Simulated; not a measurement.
Ellingham lines: oxide stability, oxygen pressures, gas ratios and reactions at interfaces: one step, computed by a small program. Command: `OMP_NUM_THREADS=1 python calculate.py 3009269 3009270 out.jsonl elling walk`. One thread of a shared host (Intel(R) Xeon(R) Processor @ 2.30GHz), about 0.01 s of CPU time with the checks.

dG = dH - T dS with constant dH and dS, pure solids at unit activity unless said otherwise, pressures in bar. The gas reaction is 2 CO + O2 -> 2 CO2. Melting, changes of phase, lower oxides and carbides, which would bend or add lines, are left out.

Question. Free energies and dissociation pressures. dG = dH - T dS; metal and oxide coexist at log10 p(O2) = dG/(R T ln 10).

Inputs (values chosen for the exercise, modelled on Ta2O5 (oxide 1) and SiO2 (oxide 2)):

| quantity | value | unit |
|---|---|---|
| dH of oxide 1 | -816.6 | kJ/mol O2 |
| dS of oxide 1 | -168 | J/(mol K) |
| dH of oxide 2 | -912.7 | kJ/mol O2 |
| dS of oxide 2 | -175 | J/(mol K) |
| temperature T | 625 | K |

Reactions per mole of O2: 4/5 Ta + O2 -> oxide 1; Si + O2 -> oxide 2.

Constants: R = 8.314462618 J/(mol K).

Give: dG of oxide 1; dG of oxide 2; log10 p(O2) of oxide 1; log10 p(O2) of oxide 2.

Answer.

dG of oxide 1 = -711.6 kJ/mol O2

dG of oxide 2 = -803.325 kJ/mol O2

log10 p(O2) of oxide 1 = -59.47

log10 p(O2) of oxide 2 = -67.14

Oxide 2 lies lower, so its metal takes oxygen from the other oxide. Such pressures are far below any vacuum and are set only by buffers.
